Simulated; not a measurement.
# From centre value c_m, closed form back to prefactor of D_I C_I*

Model: interstitial-substitutional diffusion of a fast metal impurity in a wafer (kick-out and dissociative mechanisms). Computed by a small Python program. Command: `OMP_NUM_THREADS=1 python calculate.py 3028825 3028826 out.jsonl kickout inv`. One thread of a shared host (Intel(R) Xeon(R) Processor @ 2.30GHz), about 0.2 s of CPU time with the checks.

The metal moves as an interstitial A_i and dissolves on lattice sites either by kicking out a self-interstitial (A_i = A_s + I) or by filling a vacancy (A_i + V = A_s). With A_i at its solubility, local equilibrium and c = C_s/C_s*, self-interstitials and vacancies obey C_I/C_I* = 1/c and C_V/C_V* = c.

Inputs (values chosen for the exercise, loosely like those of gold in silicon):
```
quantity                            value      unit
prefactor of D_i C_i*             2.7e+21  1/(cm s)
energy of D_i C_i*                   2.96        eV
energy of D_I C_I*                   4.97        eV
prefactor of D_V C_V*               4e+22  1/(cm s)
energy of D_V C_V*                   4.13        eV
prefactor of the solubility C_s*    8e+22    1/cm^3
energy of C_s*                       1.76        eV
temperature T                         925         C
wafer thickness d                     400        um
time t                               5400         s
```

Constants: k_B = 8.617333262e-05 eV/K.

Method:
- Each transport product and the solubility is prefactor x exp(-energy/(k_B T)). D_A = D_i C_i*/C_s*, D_K = D_I C_I*/C_s*, D_F = D_V C_V*/C_s*.
- Temperatures in kelvin are T(C) + 273.15.
- Pure kick-out: the centre rises as c_m = (2/d) sqrt(pi D_K t) while c_m is small. Pure dissociative or sink-rich cases give erfc profiles with depth 2 sqrt(D_F t) or 2 sqrt(D_A t). The short time that the interstitial metal needs to fill the wafer is neglected.

Question. A run gave the result below. Find the prefactor of D_I C_I*, known to lie between 1.4e+26 and 2.3e+26 1/(cm s).

centre value c_m, closed form = 0.0516428

Answer.

Each step takes the trial c = (a f_b - b f_a)/(f_b - f_a), f being the result less the target and a, b, c the logarithms of the listed values; c replaces end b, the old b replaces a if the sign of f changed, and otherwise f_a is halved.

Scan of the range:
```
prefactor of D_I C_I* (1/(cm s))  centre value c_m, closed form
1.40e+26                                              0.0483225
1.52e+26                                              0.0503509
1.65e+26                                              0.0524599
1.79e+26                                              0.0546402
1.95e+26                                              0.0570299
2.12e+26                                              0.0594639
2.30e+26                                              0.0619369
```

False position (Illinois rule, in the logarithm of the input) inside the bracket:
```
step        end a        end b        trial  centre value c_m, closed form
1     1.52000e+26  1.65000e+26  1.59836e+26                      0.0516325
2     1.65000e+26  1.59836e+26  1.59900e+26                      0.0516427
3     1.65000e+26  1.59900e+26  1.59900e+26                      0.0516429
4     1.59900e+26  1.59900e+26  1.59900e+26                      0.0516428
```

Centre value c_m, closed form rises at every point of a 13-point scan of the range (every second point is shown), so one value fits; it is bracketed by 1.52e26 and 1.65e26. The scan shows a pure power law with exponent 0.5000, so scaling from any one row also gives the answer directly. Answer: prefactor of D_I C_I* = 1.599e26 1/(cm s).
